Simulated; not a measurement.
Changing the growth time t: liquidus of a compound AB in a simple-solution melt, liquid-phase epitaxy and vapour pressures. Computed by a small Python program. Command: `OMP_NUM_THREADS=1 python calculate.py 3001033 3001034 out.jsonl liq35 sweep`. One thread of a shared host (Intel(R) Xeon(R) Processor @ 2.30GHz), about 0.02 s of CPU time with the checks.

x is the atom fraction of B in the melt. The melt is a simple solution: R T ln gamma_B = W (1 - x)^2, R T ln gamma_A = W x^2, W = a + b T. The solid AB is stoichiometric.

Inputs (values chosen for the exercise, modelled on GaP for the melt): melting point T_F = 1740 K; entropy of fusion S_F = 71.9 J/(mol K); interaction a = 11.5 kJ/mol; interaction slope b = -19.6 J/(mol K); saturation temperature T = 1197 K; step dT = 4.5 K; cooling rate c = 0.35 K/min; diffusivity in the melt D = 2.2e-05 cm^2/s; molar volume of the melt V_L = 12.3 cm^3/mol; lattice constant a0 = 5.451 angstrom; melt depth w = 7.5 mm.

Growth programme: supercooling (step, then ramp).

Constants: R = 8.314462618 J/(mol K); N_A = 6.02214076e+23 1/mol; k_B = 8.617333262e-05 eV/K.

Method:
- Liquidus (Vieland): f(x) = R T ln[4 x (1 - x)] + 2 W (1/2 - x)^2 + S_F (T_F - T) = 0.
- Newton steps with f' = (1 - 2x)[R T/(x (1 - x)) - 2 W], from the dilute estimate x = (1/4) exp[-(S_F (T_F - T) + W/2)/(R T)]; stop below 1e-13; f under 1e-6 shown as 0.
- dx/dT = -(df/dT)/f', df/dT = R ln[4 x (1 - x)] + 2 b (1/2 - x)^2 - S_F, f' = (1 - 2x)[R T/(x (1 - x)) - 2 W]. Concentrations: C_L = x N_A/V_L in the melt, C_S = 4/a0^3 in the solid; m = dT/dC_L.
- Semi-infinite melt (Hsieh): step d = 2 dT sqrt(D t/pi)/(C_S m); ramp d = (4/3) c sqrt(D/pi) t^(3/2)/(C_S m); supercooling is their sum. A melt of depth w can give at most w (undercooling)/(C_S m).

One run for each value:
```
growth time t (min)  thickness d (micrometre)  largest thickness from this melt (micrometre)  sqrt(D t)/w
0.1                                      0.11                                           6.51       0.0153
0.22                                     0.17                                           6.57       0.0227
0.49                                     0.25                                           6.71       0.0339
1.1                                      0.39                                           7.01       0.0508
2.4                                      0.62                                           7.67       0.0750
5.4                                      1.05                                           9.17       0.1126
12                                       1.98                                          12.49       0.1678
27                                       4.40                                          20.03       0.2517
60                                      11.25                                          36.61       0.3752
```

Describe and explain the trends.

Over the rows, thickness d (micrometre) rises from 0.112 to 11.2 (exponent d ln y / d ln x 0.51 between the first rows and 1.2 between the last); largest thickness from this melt (micrometre) rises from 6.51 to 36.6 (exponent d ln y / d ln x 0.012 between the first rows and 0.76 between the last); sqrt(D t)/w rises from 0.0153 to 0.375 (exponent d ln y / d ln x about 0.50 throughout). At the low end the exponent of thickness d is 0.51, close to 0.50: step cooling.

Caution (rows 60.0): over so large an undercooling the liquidus slope is not constant.

Extremes, crossings and ranges named in words are read from the listed rows.
